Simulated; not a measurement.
# From share of chlorine as HCl back to HCl per H2 in the feed y_h

Model: gas equilibrium in the Si-H-Cl system over solid silicon: deposition, etching and selectivity. Computed by a small Python program. Command: `OMP_NUM_THREADS=1 python calculate.py 3019399 3019400 out.jsonl sicl inv`. One thread of a shared host (Intel(R) Xeon(R) Processor @ 2.30GHz), about 0.4 s of CPU time with the checks.

Ideal gas over pure silicon; species H2, HCl, SiCl4, SiHCl3, SiH2Cl2, SiCl2; Cl2 and SiH4 are negligible. Pressures in bar.

Inputs (values chosen for the exercise, modelled on the Si-H-Cl system): temperature T = 1110 K; pressure p = 0.1 bar; source per H2 in the feed y_s = 0.086; start: log10 p(HCl)/bar = -3; largest number of steps = 60.

Silicon source: SiH2Cl2.

dH of formation from Si, H2, Cl2 (kJ/mol): HCl -94.26, SiCl4 -660.3, SiHCl3 -496.3, SiH2Cl2 -324.7, SiCl2 -171.2

dS of formation (J/(mol K)): HCl 5.92, SiCl4 -129, SiHCl3 -103, SiH2Cl2 -92.7, SiCl2 36.4

Constants: R = 8.314462618 J/(mol K).

Method:
- Per H2: Cl = 2 y_s + y_h, H = 2 + 2 y_s + y_h, Si = y_s. Cl/H is conserved; Si/Cl is not.
- K_i = exp[-(dH_i - T dS_i)/(R T)]. Eliminating Cl2 with HCl, a species SiH_a Cl_c has p = K_i K_HCl^(-c) p(HCl)^c p(H2)^((a - c)/2) =: Q_i p(HCl)^c p(H2)^((a - c)/2).
- Two unknowns: for a trial p(HCl), p(H2) follows from the sum of pressures = p; the residual is r = log10[(sum c p)/(2 p(H2) + sum a p)] - log10(Cl/H), the sums running over all species with c chlorine and a hydrogen atoms, HCl included.
- Newton steps in log10 p(HCl) with a backward difference of 1e-6; where no p(H2) fits (a dash) the trial is lowered by 0.5 and later steps stay below it, by halving; the larger root for p(H2) is taken; stop at |r| < 1e-10.
- (Si/Cl) in equilibrium = sum of silicon species/(sum c p). Yield = 1 - (Si/Cl)eq/(Si/Cl)feed: positive for deposition, negative for etching. The feed is at the boundary when y_s/(Cl per H2) equals the equilibrium ratio.

Problem. A run gave the result below. Find the HCl per H2 in the feed y_h, known to lie between 0.0048 and 0.014.

share of chlorine as HCl = 0.1862104

Solution.

Each step takes the trial c = (a f_b - b f_a)/(f_b - f_a), f being the result less the target and a, b, c the logarithms of the listed values; c replaces end b, the old b replaces a if the sign of f changed, and otherwise f_a is halved.

Scan of the range:
```
HCl per H2 in the feed y_h  share of chlorine as HCl
0.00480                                     0.187903
0.00574                                     0.187291
0.00686                                     0.186569
0.00820                                     0.185715
0.00980                                     0.184708
0.01170                                     0.183532
0.01400                                     0.182134
```

False position (Illinois rule, in the logarithm of the input) inside the bracket:
```
step       end a       end b       trial  share of chlorine as HCl
1     0.00686000  0.00820000  0.00739397                  0.186228
2     0.00820000  0.00739397  0.00741969                  0.186211
3     0.00820000  0.00741969  0.00742205                  0.186210
4     0.00741969  0.00742205  0.00742093                  0.186210
```

Share of chlorine as HCl falls at every point of a 13-point scan of the range (every second point is shown), so one value fits; it is bracketed by 0.00686 and 0.00820. Answer: HCl per H2 in the feed y_h = 0.007421.

Caution: at this temperature surface kinetics limit the rate, and the equilibrium yield only bounds the size of the real one.
